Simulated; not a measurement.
# Changing the wafers processed

Model: speciation in dilute and buffered hydrofluoric acid, oxide etch rate and bath loading. Computed by a small Python program. Command: `OMP_NUM_THREADS=1 python calculate.py 3121353 3121354 out.jsonl hfetch sweep`. One thread of a shared host (Intel(R) Xeon(R) Processor @ 2.30GHz), about 0.01 s of CPU time with the checks.

Concentrations stand for activities, NH4+ and Cl- are spectators, and water ionisation is neglected. H, F and HF2 denote the ions H+, F- and HF2-. The base temperature is 298 K.

Inputs (values chosen for the exercise, of the order of those for thermal oxide at room temperature):
```
quantity                            value            unit
HF added                            0.036           mol/L
NH4F added                              0           mol/L
HCl added                               0           mol/L
K1 = [H][F]/[HF]                 0.000674           mol/L
K2 = [HF2]/([HF][F])                 4.16           L/mol
K3 = [H2F2]/[HF]^2                      0           L/mol
rate constant of neutral HF k_a        14  nm L/(min mol)
rate constant of HF2 k_b               48  nm L/(min mol)
activation energy                    0.36              eV
temperature error                     1.8               K
oxide removed per wafer               6.1              nm
wafer diameter                         30              cm
bath volume                            10               L
```

Constants: k_B = 8.617333262e-05 eV/K.

Method:
- Fluoride balance: [HF] + [F] + 2 [HF2] + 2 [H2F2] = HF added + NH4F added. Acid balance: [H] + [HF] + [HF2] + 2 [H2F2] = HF added + HCl added. For a trial [H], [HF] = [H][F]/K1, and the fluoride balance is a quadratic in [F].
- The root is refined to 1e-13 in pH = -log10 [H].
- Rate = k_a ([HF] + 2 [H2F2]) + k_b [HF2], an empirical two-term form.
- Time = oxide/rate; a temperature error changes the rate by exp((E_a/k_B)(1/298 - 1/(298 + error))) - 1.
- Loading: SiO2 + 6 HF -> 2 H + SiF6(2-) + 2 H2O. With y mol/L of oxide dissolved, 6 y of fluoride is bound and 4 y of acid is used up: the balances use fluoride - 6 y and acid - 4 y. y = wafers x area x thickness x 0.03745 mol/cm^3/volume, one face of each wafer.

One run for each value:
```
wafers processed  change of the rate (%)  pH after loading  oxide dissolved y (mmol/L)
10                            -2.566e-01             2.316                   1.615e-02
30                            -7.698e-01             2.314                   4.844e-02
100                           -2.567e+00             2.308                   1.615e-01
1000                          -2.589e+01             2.217                   1.615e+00
3000                          -7.994e+01             1.994                   4.844e+00
```

Give the missing row, wafers processed = 300.

Computed row:
```
wafers processed  change of the rate (%)  pH after loading  oxide dissolved y (mmol/L)
300                           -7.713e+00             2.289                   4.844e-01
```

Interpolating between the two neighbouring rows (the first column on a logarithmic scale, the others too where they are positive) misses most in change of the rate (%), by 78 %. Over the rows, change of the rate (%) falls from -0.257 to -79.9 (exponent d ln y / d ln x about 1.0 throughout); pH after loading falls from 2.32 to 1.99; oxide dissolved y (mmol/L) rises from 0.0161 to 4.84 (exponent d ln y / d ln x about 1.0 throughout).  Left out: 10000 (the load would use up most of the acid).
